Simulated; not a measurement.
Scattering rates of a carrier in a spherical band by Fermi's golden rule. Changing the temperature T. Computed by a small Python program. Command: `OMP_NUM_THREADS=1 python calculate.py 3003030 3003031 out.jsonl scatter sweep`. One thread of a shared host (Intel(R) Xeon(R) Processor @ 2.30GHz), about 0.01 s of CPU time with the checks.

For isotropic or elastic processes the rate listed is the momentum relaxation rate; for polar optical scattering the out-scattering rate W and the momentum rate W (1 - (k'/k) <cos>) differ. Transfer to upper valleys is left out, so total rates above their minima (about 0.3 eV in GaAs) are too low.

Inputs (values chosen for the exercise, modelled on Ga2O3):

| quantity | value | unit |
|---|---|---|
| effective mass m | 0.272 | m_0 |
| static permittivity eps_s | 10.2 | - |
| high-frequency permittivity eps_inf | 3.6 | - |
| density rho | 5880 | kg/m^3 |
| sound velocity v_l | 6680 | m/s |
| acoustic deformation potential D_A | 6.7 | eV |
| optical phonon energy hbar w | 44.6 | meV |
| ionised impurity density N_I | 2e+16 | 1/cm^3 |
| carrier energy E | 53 | meV |

Crystal: polar. Band: parabolic. Impurity formula: Brooks-Herring. Further scattering: none.

Constants: k_B = 8.617333262e-05 eV/K; eps_0 = 8.8541878128e-12 F/m; k_B = 1.380649e-23 J/K; e = 1.602176634e-19 C; hbar = 1.054571817e-34 J s; m_0 = 9.1093837015e-31 kg; hbar = 6.582119569e-16 eV s.

Method:
- Phonon occupation N_q = 1/(exp(hbar w/(k_B T)) - 1).
- Debye screening by free carriers of density N_I: L_s = sqrt(eps_s eps_0 k_B T/(e^2 N_I)).
- Parabolic band: E = hbar^2 k^2/(2 m), speed v = hbar k/m, states per spin, volume and energy g(E) = m k/(2 pi^2 hbar^2). Masses are multiplied by m_0 and all formulas are in SI units.
- Acoustic deformation potential (elastic, equipartition, absorption and emission together): 1/tau = 2 pi k_B T D_A^2 g(E)/(hbar rho v_l^2).
- Singly charged impurities, momentum relaxation: 1/tau = N_I e^4 m (1 + 2 alpha E) Phi/(8 pi (eps_s eps_0)^2 hbar^3 k^3), with alpha = 0 for a parabolic band.
- Brooks-Herring: Phi = ln(1 + b) - b/(1 + b), b = 4 k^2 L_s^2.
- Polar optical, unscreened: W = e^2 w (1/eps_inf - 1/eps_s) m (1 + 2 alpha E') ln|(k + k')/(k - k')| / (4 pi eps_0 hbar^2 k), times N_q for absorption (E' = E + hbar w) and N_q + 1 for emission (E' = E - hbar w > 0), with alpha = 0 for a parabolic band; mean cosine of the angle <cos> = (k^2 + k'^2)/(2 k k') - 1/ln|(k + k')/(k - k')|.
- Momentum rate of a polar process: W (1 - (k'/k) <cos>).
- Rates add: 1/tau_m is the sum, and the mean free path is v tau_m.

One run for each value:

| temperature T (K) | acoustic rate (1/s) | ionised-impurity rate (1/s) | N_q | momentum relaxation time tau_m (fs) | mean free path (nm) |
|---|---|---|---|---|---|
| 60 | 1.5049e+11 | 2.5707e+11 | 1.7941e-04 | 12.981 | 3.3985 |
| 82 | 2.0567e+11 | 2.7515e+11 | 1.8182e-03 | 12.932 | 3.3856 |
| 110 | 2.7590e+11 | 2.9220e+11 | 9.1316e-03 | 12.756 | 3.3396 |
| 150 | 3.7623e+11 | 3.1022e+11 | 3.2773e-02 | 12.243 | 3.2053 |
| 200 | 5.0164e+11 | 3.2696e+11 | 8.1297e-02 | 11.323 | 2.9644 |
| 280 | 7.0230e+11 | 3.4654e+11 | 1.8692e-01 | 9.739 | 2.5497 |
| 380 | 9.5312e+11 | 3.6434e+11 | 3.4435e-01 | 8.063 | 2.1109 |
| 510 | 1.2792e+12 | 3.8148e+11 | 5.6854e-01 | 6.477 | 1.6958 |
| 700 | 1.7557e+12 | 3.9995e+11 | 9.1356e-01 | 4.973 | 1.3020 |

Over the rows, acoustic rate (1/s) rises from 1.50e11 to 1.76e12 (exponent d ln y / d ln x about 1.00 throughout); ionised-impurity rate (1/s) rises from 2.57e11 to 4.00e11 (exponent d ln y / d ln x 0.22 between the first rows and 0.15 between the last); N_q rises from 1.79e-4 to 0.914 (exponent d ln y / d ln x 7.4 between the first rows and 1.5 between the last). The exponent of acoustic rate stays at 1: equipartition makes the phonon number proportional to T. The acoustic rate passes the impurity rate between 110 and 150 K. At fixed E the impurity rate depends on T only through the screening length.

Caution (rows 60.0, 82.0): the largest acoustic phonon energy 2 hbar v_l k is not small against k_B T, so equipartition is a rough assumption. Caution (all rows): hbar/tau is more than half the carrier energy, so the golden rule and a sharp energy lose their meaning.

Extremes, crossings and ranges named in words are read from the listed rows.
